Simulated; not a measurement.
Worked calculation: transient enhanced diffusion after implantation: plus-n interstitials, dissolving clusters and loss to the surface. Computed by a small Python program that keeps every step. Command: `OMP_NUM_THREADS=1 python calculate.py 3027793 3027794 out.jsonl ted walk`. One thread of a shared host (Intel(R) Xeon(R) Processor @ 2.30GHz), about 0.01 s of CPU time with the checks. Intermediate numbers are printed to about 7 digits and carried at full precision; extremes and crossings named in words are read from the listed rows.

The implant leaves n Q interstitials in clusters at depth R_p. While clusters last they hold the free interstitials at a supersaturation S = C_I/C_I*; interstitials drain to the surface, and the part f_I of the dopant diffusion that uses interstitials speeds up in proportion to S.

Inputs (values chosen for the exercise, modelled on arsenic in silicon):
```
quantity,value,unit
dopant prefactor D0,8.76,cm^2/s
dopant activation energy E,3.97,eV
interstitial share f_I of the diffusion,0.4,-
prefactor of D_I C_I*,1.3e+26,1/(cm s)
activation energy of D_I C_I*,4.91,eV
prefactor S0 of the supersaturation,4e-05,-
energy E_S of the supersaturation,1.54,eV
implant dose Q,1.1e+14,1/cm^2
interstitials kept per ion n,2,-
depth of the damage R_p,53,nm
surface recombination length L_s,11,nm
starting width of the dopant profile sigma_0,5,nm
anneal (peak) temperature T,825,C
ramp rate,50,C/s
```

Anneal: spike.

Constants: k_B = 8.617333262e-05 eV/K.

## Rates at the anneal temperature

D* = D0 exp(-E/(k_B T)); D_I C_I* = P0 exp(-E_I/(k_B T)); S = 1 + S0 exp(E_S/(k_B T)); flux to the surface J = D_I C_I* (S - 1)/(R_p + L_s); D/D* = f_I S + (1 - f_I)/S, taking vacancies as depleted to 1/S. 1 nm = 1e-7 cm. Temperatures in kelvin are T(C) + 273.15.

equilibrium diffusivity D* = 5.282559e-18 cm^2/s

D_I C_I* = 3804.597 1/(cm s)

supersaturation S = 468.3431

flux J = 2.778207e+11 1/(cm^2 s)

enhancement D/D* = 187.3385

## Duration and total effect at this temperature

The clusters last tau = n Q/J. If they dissolve fully at this T, the extra budget is (D/D* - 1) D* tau.

duration tau = 791.8777 s

extra budget if complete = 7.794802e-13 cm^2

For f_I S well above 1 this is f_I n Q (R_p + L_s) D*/(D_I C_I*) = 7.82e-13 cm^2, which does not depend on S.

## The anneal

Spike: T rises from 600 C to the peak at the ramp rate and falls back at a third of that rate, without hold. Trapezoid rule with 4000 equal temperature steps each way. Integrate dN/dt = -J while N > 0 from N = n Q, and d(Dt)/dt = D* (D/D*) while N > 0, D* afterwards; sigma^2 = sigma_0^2 + 2 (Dt).

budget (Dt) with the transient = 3.143592e-15 cm^2

budget without it = 1.056915e-17 cm^2

share of interstitials left = 0.9970466

final width sigma = 5.062481 nm

width without the transient = 5.000211 nm

100 % of the interstitials remain and will act in later steps. The budget is 297 times the equilibrium one. Caution: at doses this high heavy ions amorphise the silicon, boron forms immobile clusters with interstitials, and loops may form; each changes the number of interstitials released. Caution: a constant S is a simplification: real clusters ripen, so S falls during the anneal; extrinsic diffusion, dopant clustering and the effect of the surface on the dopant profile are ignored.

## Complete anneals at different temperatures

Each row is isothermal and lasts just tau = n Q/J; total budget D* (D/D*) tau, equilibrium part D* tau; sigma^2 = sigma_0^2 + 2 (Dt).

Removing all clusters:
```
T (C),S,tau (s),total budget (cm^2),equilibrium part (cm^2),sigma (nm)
700,3780.704,7.678133e+04,2.801808e-12,1.852702e-15,24.19425
750,1541.673,1.077376e+04,1.620719e-12,2.628180e-15,18.68539
800,683.781,1.815323e+03,9.870365e-13,3.608734e-15,14.91333
850,326.327,3.584279e+02,6.288011e-13,4.817197e-15,12.27845
900,166.121,8.126548e+01,4.169172e-13,6.273955e-15,10.41074
950,89.586,2.080185e+01,2.866073e-13,7.996632e-15,9.07312
1000,50.908,5.926266e+00,2.037468e-13,9.999928e-15,8.10860
1050,30.363,1.856411e+00,1.495762e-13,1.229557e-14,7.41048
1100,18.956,6.328182e-01,1.133931e-13,1.489240e-14,6.90497
```

tau falls by a factor 120000 from the first row to the last, with an activation energy near E_I - E_S = 3.37 eV. The total budget goes from 2.80e-12 to 1.13e-13 cm^2: a hotter anneal gives less diffusion, as D*/(D_I C_I*) falls with an energy E_I - E = 0.94 eV. This is why damage is removed hot and fast.

Checks made by the program: equilibrium budget against adaptive quadrature (relative difference 4e-07).
